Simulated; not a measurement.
# Changing the depth of the damage R_p

Model: transient enhanced diffusion after implantation: plus-n interstitials, dissolving clusters and loss to the surface. Computed by a small Python program. Command: `OMP_NUM_THREADS=1 python calculate.py 3001087 3001088 out.jsonl ted sweep`. One thread of a shared host (Intel(R) Xeon(R) Processor @ 2.30GHz), about 0.01 s of CPU time with the checks.

The implant leaves n Q interstitials in clusters at depth R_p. While clusters last they hold the free interstitials at a supersaturation S = C_I/C_I*; interstitials drain to the surface, and the part f_I of the dopant diffusion that uses interstitials speeds up in proportion to S.

Inputs (values chosen for the exercise, modelled on boron in silicon):
```
quantity,value,unit
dopant prefactor D0,1.07,cm^2/s
dopant activation energy E,3.52,eV
interstitial share f_I of the diffusion,1,-
prefactor of D_I C_I*,1.6e+26,1/(cm s)
activation energy of D_I C_I*,4.97,eV
prefactor S0 of the supersaturation,3.3e-05,-
energy E_S of the supersaturation,1.67,eV
implant dose Q,1.4e+14,1/cm^2
interstitials kept per ion n,1.2,-
surface recombination length L_s,14,nm
starting width of the dopant profile sigma_0,34,nm
anneal (peak) temperature T,950,C
hold time t,160,s
```

Anneal: isothermal.

Constants: k_B = 8.617333262e-05 eV/K.

Method:
- D* = D0 exp(-E/(k_B T)); D_I C_I* = P0 exp(-E_I/(k_B T)); S = 1 + S0 exp(E_S/(k_B T)); flux to the surface J = D_I C_I* (S - 1)/(R_p + L_s); D/D* = f_I S + (1 - f_I)/S, taking vacancies as depleted to 1/S. 1 nm = 1e-7 cm.
- Temperatures in kelvin are T(C) + 273.15.
- The clusters last tau = n Q/J. If they dissolve fully at this T, the extra budget is (D/D* - 1) D* tau.
- Isothermal: T is constant for the time t. Integrate dN/dt = -J while N > 0 from N = n Q, and d(Dt)/dt = D* (D/D*) while N > 0, D* afterwards; sigma^2 = sigma_0^2 + 2 (Dt).

One run for each value:
```
depth of the damage R_p (nm),duration tau (s),extra budget if complete (cm^2),final width sigma (nm)
2.0,2.013,1.6950e-12,40.030
4.1,2.277,1.9175e-12,40.582
8.4,2.818,2.3730e-12,41.689
17.0,3.900,3.2840e-12,43.820
35.0,6.165,5.1909e-12,47.975
72.0,10.821,9.1106e-12,55.547
150.0,20.635,1.7374e-11,68.834
300.0,39.508,3.3264e-11,88.973
```

Over the rows, duration tau (s) rises from 2.01 to 39.5 (exponent d ln y / d ln x 0.17 between the first rows and 0.94 between the last); extra budget if complete (cm^2) rises from 1.69e-12 to 3.33e-11 (exponent d ln y / d ln x 0.17 between the first rows and 0.94 between the last); final width sigma (nm) rises from 40.0 to 89.0 (exponent d ln y / d ln x 0.019 between the first rows and 0.37 between the last). Both scale with R_p + L_s, so well below L_s = 14 nm a shallower implant gains little.

Caution (all rows): a constant S is a simplification: real clusters ripen, so S falls during the anneal; extrinsic diffusion, dopant clustering and the effect of the surface on the dopant profile are ignored.

Extremes, crossings and ranges named in words are read from the listed rows.
